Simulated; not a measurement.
Low-temperature mobility of a two-dimensional electron gas with static screening: one step, computed by a small program. Command: `OMP_NUM_THREADS=1 python calculate.py 3003594 3003595 out.jsonl twodeg walk`. One thread of a shared host (Intel(R) Xeon(R) Processor @ 2.30GHz), about 0.01 s of CPU time with the checks.

One subband is filled, the gas is degenerate and scatters at the Fermi circle; one permittivity serves on both sides of the interface. All formulas are in SI units, masses times m_0. Piezoelectric and polar phonons are left out, and n_s is taken as set by a gate, independent of N_i.

Problem. The integrands at a few angles. Form factors with u = q/b: screening G(q) = [1 + 9u/8 + 3u^2/8]/(1 + u)^3, remote charge P(q) = exp(-q d)/(1 + u)^3. Dielectric function eps(q) = 1 + q_TF G(q)/q, with q = 2 k_F sin(theta/2). Roughness: <|U|^2> = (e F)^2 S(q), S = pi Delta^2 Lambda^2/(1 + q^2 Lambda^2/2)^(3/2). Remote charges: <|U|^2> = N_i [e^2 P(q)/(2 eps eps_0 q)]^2. The last two columns are (m/(pi hbar^3)) <|U|^2>/eps(q)^2.

Inputs (values chosen for the exercise, modelled on a ZnO heterojunction): in-plane mass m = 0.291 m_0; permittivity eps = 8.36; roughness height Delta = 0.23 nm; correlation length Lambda = 3.9 nm; remote charge density N_i = 2.1e+10 1/cm^2; distance d of the charges from the interface = 33 nm.

Wave function: Fang-Howard. Roughness spectrum: exponential.

k_F = 0.6036760 1/nm

b = 1.288321 1/nm

q_TF = 1.315575 1/nm

effective field F = 0.6370091 MV/cm

Constants: m_0 = 9.1093837015e-31 kg; hbar = 1.054571817e-34 J s; e = 1.602176634e-19 C; eps_0 = 8.8541878128e-12 F/m.

Give: Integrands (1e9/(s rad)).

Solution.

Integrands (1e9/(s rad)):
```
theta (degrees)  q (1/nm)       G  eps(q)  roughness  remote charges
5                   0.053  0.9281   24.18       31.4       6.812e+00
15                  0.158  0.8087    7.75      243.2       4.631e-03
30                  0.312  0.6750    3.84      557.9       9.457e-08
60                  0.604  0.5082    2.11      582.4       1.391e-16
90                  0.854  0.4156    1.64      420.6       3.708e-24
135                 1.115  0.3472    1.41      281.8       4.640e-32
180                 1.207  0.3279    1.36      244.7       7.915e-35
```
